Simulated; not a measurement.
# From one set of inputs to another, one input at a time

Model: scattering rates of a carrier in a spherical band by Fermi's golden rule. Computed by a small Python program. Command: `OMP_NUM_THREADS=1 python calculate.py 3006086 3006087 out.jsonl scatter ladder`. One thread of a shared host (Intel(R) Xeon(R) Processor @ 2.30GHz), about 0.01 s of CPU time with the checks.

For isotropic or elastic processes the rate listed is the momentum relaxation rate; for polar optical scattering the out-scattering rate W and the momentum rate W (1 - (k'/k) <cos>) differ. Transfer to upper valleys is left out, so total rates above their minima (about 0.3 eV in GaAs) are too low.

The inputs printed are set A. Inputs not listed in the table keep their values of set A, so the rows need not describe a real material.

Inputs (values chosen for the exercise, for a model polar semiconductor):

| quantity | value | unit |
|---|---|---|
| effective mass m | 0.074 | m_0 |
| static permittivity eps_s | 12 | - |
| high-frequency permittivity eps_inf | 6.33 | - |
| density rho | 5340 | kg/m^3 |
| sound velocity v_l | 5890 | m/s |
| acoustic deformation potential D_A | 11 | eV |
| optical phonon energy hbar w | 96.3 | meV |
| piezoelectric coupling K | 0.045 | - |
| ionised impurity density N_I | 2.4e+15 | 1/cm^3 |
| temperature T | 300 | K |
| carrier energy E | 160 | meV |
| alloy fraction x | 0.19 | - |
| alloy potential U | 0.88 | eV |
| equivalent cubic lattice constant a | 5.89 | angstrom |

Crystal: polar. Band: parabolic. Impurity formula: Brooks-Herring. Further scattering: alloy.

Constants: k_B = 8.617333262e-05 eV/K; eps_0 = 8.8541878128e-12 F/m; k_B = 1.380649e-23 J/K; e = 1.602176634e-19 C; hbar = 1.054571817e-34 J s; m_0 = 9.1093837015e-31 kg; hbar = 6.582119569e-16 eV s.

Method:
- Phonon occupation N_q = 1/(exp(hbar w/(k_B T)) - 1).
- Debye screening by free carriers of density N_I: L_s = sqrt(eps_s eps_0 k_B T/(e^2 N_I)).
- Parabolic band: E = hbar^2 k^2/(2 m), speed v = hbar k/m, states per spin, volume and energy g(E) = m k/(2 pi^2 hbar^2). Masses are multiplied by m_0 and all formulas are in SI units.
- Acoustic deformation potential (elastic, equipartition, absorption and emission together): 1/tau = 2 pi k_B T D_A^2 g(E)/(hbar rho v_l^2).
- Singly charged impurities, momentum relaxation: 1/tau = N_I e^4 m (1 + 2 alpha E) Phi/(8 pi (eps_s eps_0)^2 hbar^3 k^3), with alpha = 0 for a parabolic band.
- Brooks-Herring: Phi = ln(1 + b) - b/(1 + b), b = 4 k^2 L_s^2.
- Polar optical, unscreened: W = e^2 w (1/eps_inf - 1/eps_s) m (1 + 2 alpha E') ln|(k + k')/(k - k')| / (4 pi eps_0 hbar^2 k), times N_q for absorption (E' = E + hbar w) and N_q + 1 for emission (E' = E - hbar w > 0), with alpha = 0 for a parabolic band; mean cosine of the angle <cos> = (k^2 + k'^2)/(2 k k') - 1/ln|(k + k')/(k - k')|.
- Momentum rate of a polar process: W (1 - (k'/k) <cos>).
- Piezoelectric (elastic, unscreened, momentum relaxation): 1/tau = e^2 K^2 k_B T m (1 + 2 alpha E)/(2 pi eps_s eps_0 hbar^3 k), with alpha = 0 for a parabolic band.
- Alloy disorder: 1/tau = (2 pi/hbar) Omega x (1 - x) U^2 g(E), Omega = a^3/4 (other conventions for Omega rescale U).
- Rates add: 1/tau_m is the sum, and the mean free path is v tau_m.

Each row keeps all changes above it:

| input moved | from | to | acoustic rate (1/s) | ionised-impurity rate (1/s) | momentum relaxation time tau_m (fs) |
|---|---|---|---|---|---|
| set A | - | - | 7.083e+11 | 1.496e+10 | 30.27 |
| temperature T (K) | 300 | 100 | 2.361e+11 | 1.293e+10 | 31.86 |
| sound velocity v_l (m/s) | 5890 | 5230 | 2.994e+11 | 1.293e+10 | 31.79 |
| alloy potential U (eV) | 0.88 | 0.86 | 2.994e+11 | 1.293e+10 | 31.86 |
| static permittivity eps_s | 12 | 12.5 | 2.994e+11 | 1.199e+10 | 30.58 |
| acoustic deformation potential D_A (eV) | 11 | 6.5 | 1.046e+11 | 1.199e+10 | 30.76 |
| high-frequency permittivity eps_inf | 6.33 | 9.6 | 1.046e+11 | 1.199e+10 | 89.19 |
| effective mass m (m_0) | 0.074 | 0.077 | 1.110e+11 | 1.182e+10 | 86.92 |

Where does the difference come from?

Acoustic rate goes from 7.08e11 to 1.11e11, a factor 0.157 in all. The largest single move comes from temperature T (a factor 0.333), and sound velocity v_l works against it (a factor 1.27). Ionised-impurity rate goes from 1.50e10 to 1.18e10, a factor 0.790 in all. The largest single move comes from temperature T (a factor 0.864). Momentum relaxation time tau_m goes from 30.3 to 86.9, a factor 2.87 in all. The largest single move comes from high-frequency permittivity eps_inf (a factor 2.90). The single moves hold for this order of the switches; the total does not depend on the order.

Extremes, crossings and ranges named in words are read from the listed rows.
